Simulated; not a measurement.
Inside a calculation. Model: image-sensor pixel with a pinned photodiode, signal and noise.

Computed by a small program: `OMP_NUM_THREADS=1 python calculate.py 2630052 2630053 out.jsonl`, one thread of a shared Intel Xeon 2.30GHz, about 0.01 s for the whole run. Printed values are rounded.

A buried n layer between a heavily doped p+ surface layer and a p layer is emptied into a floating diffusion, read through a source follower with correlated double sampling (reset noise cancelled). One-dimensional abrupt junctions; no blooming, lag or crosstalk.

Values chosen for this exercise; material values close to those of silicon: temperature T = 293 K; band gap Eg = 1.13 eV; relative permittivity of the semiconductor eps_r = 11.7; conduction-band density of states at T Nc = 2.66e19 cm^-3; valence-band density of states at T Nv = 2.51e19 cm^-3; photodiode area A = 1.1 um^2; doping of the buried n layer Nn = 1.3e17 cm^-3; thickness of that layer a = 190 nm; doping of the p layer below Np = 1.3e16 cm^-3; built-in voltage Vb = 0.8 V; floating-diffusion capacitance Cf = 0.81 fF; usable swing of the floating diffusion dV = 0.6 V; source-follower gain As = 0.86; read noise at the output vn = 120 uV; absorption coefficient (light near 650 nm) al = 0.268 1/um; optical loss before the silicon Rf = 0.15; dead layer x1 = 0.04 um; depth of collection x2 = 2.5 um; generation lifetime tg = 0.037 s; depleted depth Wd = 0.6 um; diffusion dark flux per ni^2 Jd = 1.2e6 x 1e-20 cm^4/s; gain non-uniformity pr = 0.5 %; exposure ti = 5 ms; photons on the photodiode per exposure Ph = 110.

Constants: q = 1.602176634e-19 C, kB = 1.380649e-23 J/K, Vt = kB T/q, eps0 = 8.8541878128e-14 F/cm where lengths are in cm. Results are converted to the units shown.

## Pinning voltage and diode capacity

With k = 1 + Nn/Np, the two depletion regions meet at depth x = a sqrt(k)/(1 + sqrt(k)) from the p+ side; pinning voltage Vp = q Nn x^2/(2 eps0 eps_r) - Vb. Electrons in the diode at zero bias: Nn A [a - x0 (1 + 1/sqrt(k))], x0 = sqrt(2 eps0 eps_r Vb/(q Nn)).

k = 11
x = 145.984 nm
Vp = 1.34240 V
diode capacity = 10567.1 electrons

## Full well, conversion gain and read noise

Floating-diffusion limit Cf dV/q; full well FW is the smaller of the two; conversion gain CG = q As/Cf; read noise in electrons vn/CG. Reset noise sqrt(kB T Cf)/q is listed for comparison.

floating-diffusion limit = 3033.37 electrons
FW = 3033.37 electrons
CG = 170.108 uV/electron
read noise = 0.705436 electrons
reset noise = 11.2982 electrons

The floating diffusion limits the full well. Without double sampling the reset noise would be 16.0 times the read noise.

## Quantum efficiency and dark current

QE = (1 - Rf)[exp(-al x1) - exp(-al x2)]. ni = sqrt(Nc Nv) exp(-Eg/(2 Vt)), Eg in volts; dark rates ni Wd A/tg (generation) and Jd ni^2 A (diffusion).

QE = 0.405984
ni = 4.94236e9 cm^-3
generation rate = 0.0881610 electrons/s
diffusion rate = 0.00322435 electrons/s

Of the light that enters, 1.1 % is lost in the dead layer and 51 % passes the collecting depth.

## Noise budget

Signal S = QE Ph; variance = S + dark rate x ti + (read noise)^2 + (pr S)^2; SNR = 20 log10(S/noise); dynamic range 20 log10(FW/noise at S = 0).

S = 44.6583 electrons
variances (electrons^2): photon shot 44.6583, dark shot 4.56927e-4, read 0.497639, non-uniformity 0.0498591
noise = 6.72356 electrons
SNR = 16.4461 dB
dynamic range = 72.6654 dB

The largest part, 98.8 % of the variance, is photon shot noise.
